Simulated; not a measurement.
Inside a calculation. Model: photoconductance decay in a wafer: bulk and surface recombination modes, and iron detection by pair splitting. Computed by a small Python program that keeps every step. Command: `OMP_NUM_THREADS=1 python calculate.py 3111796 3111797 out.jsonl pcd walk`. One thread of a shared host (Intel(R) Xeon(R) Processor @ 2.30GHz), about 0.01 s of CPU time with the checks. Intermediate numbers are printed to about 6 digits and carried at full precision; extremes and crossings named in words are read from the listed rows.

Both faces of the wafer have the same S; injection is low and all coefficients are constant. x runs from -W/2 to W/2.

Inputs (values chosen for the exercise, modelled on p-type silicon):
```
quantity                                   value         unit
thickness W                                  775   micrometre
diffusivity D                               32.7       cm^2/s
bulk lifetime tau_b without iron            1400  microsecond
surface recombination velocity S              20         cm/s
absorption coefficient alpha                 770         1/cm
iron density [Fe]                        2.3e+12       1/cm^3
electron cross section of Fe_i           8.3e-15         cm^2
effective electron cross section of FeB  3.1e-16         cm^2
thermal velocity v_th                    1.1e+07         cm/s
boron density N_A                        9.1e+14       1/cm^3
storage temperature T                        293            K
```

Constants: k_B = 8.617333262e-05 eV/K.

## Newton steps for the first mode

h = S W/(2 D). Solve f(b) = b sin b - h cos b = 0 from b = (pi/2) sqrt(h/(h + pi^2/4)), with f'(b) = (1 + h) sin b + b cos b; four steps.

h = 0.0237003

Steps:
```
step         b  residual f(b)
0     0.153215   -3.95847e-05
1     0.153344    1.63613e-08
2     0.153344              0
3     0.153344              0
4     0.153344              0
```

## Decay rates of the even modes

Even modes cos(a x) obey b tan b = S W/(2 D) with b = a W/2, odd modes sin(a x) obey -b cot b = S W/(2 D); each decays at the rate 1/tau_b + D a^2.

The first four even modes: b, surface rate and decay time:
```
n      b_n  surface rate D a^2 (1/s)  decay time (microsecond)
0  0.15334               5.12077e+02               8.15419e+02
1  3.14912               2.15964e+05               4.61513e+00
2  6.28696               8.60766e+05               1.16079e+00
3  9.42729               1.93543e+06               5.16489e-01
```

## Effective lifetime

tau_eff is the decay time of the first mode. The surface time is 1/(D a^2) of that mode; shortcuts for it are W/(2 S), W^2/(pi^2 D) and their sum, whose error is sum/surface time - 1.

tau_eff = 815.419 microsecond

surface time = 1952.83 microsecond

W/(2 S) = 1937.5 microsecond

W^2/(pi^2 D) = 18.6104 microsecond

error of the sum = 0.167957 %

tau_eff/tau_b = 0.582442

The surfaces are slow against diffusion, so W/(2 S) is the larger part. tau_eff is only 0.58 of tau_b, so it understates the bulk lifetime.

## Weights of the modes

Light from one face makes n(x, 0) proportional to exp(-alpha (x + W/2)). Only even modes carry the thickness average: weight c_n = [sin b/b] int n cos(a x) dx / (int cos^2(a x) dx x mean n), with int exp(-alpha (x + W/2)) cos(a x) dx = [alpha cos b (1 - E) + a sin b (1 + E)]/(alpha^2 + a^2), E = exp(-alpha W), and int cos^2 = W/2 + sin(2 b)/(2 a).

weights c_0 to c_5: 0.992899  0.004719  0.001148  0.000485  0.000255  0.000150

## The decay curve

Mean density = sum_n c_n exp(-t/tau_n) over 60 modes; the local decay time is -1/(d ln n/dt).

Decay:
```
t / (W^2/(pi^2 D))  t (microsecond)  mean density/start  local decay time (microsecond)
0.02                         0.3722            0.997967                         266.273
0.05                         0.9305            0.996231                         369.972
0.10                         1.8610            0.994034                         467.938
0.20                         3.7221            0.990531                         579.470
0.50                         9.3052            0.982262                         732.853
1.00                        18.6104            0.970578                         803.253
2.00                        37.2208            0.948597                         815.195
```

The local decay time goes from 266 to 815 microsecond against tau_eff = 815. Early on higher modes speed the decay, so a fit must start late.

## Iron from pair splitting

Low-injection rates add: 1/tau = 1/tau_eff + v_th sigma [Fe], with sigma of FeB before and of Fe_i after the pairs are split; [Fe] = C (1/tau_after - 1/tau_before), C = 1/(v_th (sigma_i - sigma_FeB)); a 1 % change needs about [Fe] = 0.01 C/tau_eff. The value for FeB is an effective one that includes re-emission from its level.

lifetime with pairs = 110.261 microsecond

lifetime after splitting = 4.73448 microsecond

factor C = 1.13779e+13 microsecond/cm^3

drop of the lifetime = 95.7061 %

[Fe] for a 1 % change at this tau_eff = 1.39534e+08 1/cm^3

The other recombination paths cancel in the difference of rates, but they set how large the change is: 96 % is easy to see.

## Pairs form again

Association time tau_a = 5.7e5 (T/N_A) exp(0.66 eV/(k_B T)) s with T in K and N_A in 1/cm^3 (an empirical form); the unpaired share is exp(-t/tau_a).

tau_a = 688.575 min

time until 5 % have paired = 2119.16 s

time until 99 % have paired = 52.8501 h

Checks made by the program: Newton steps against bracketing (relative difference below 1e-10); sum of 400 weights (relative difference 2e-09).
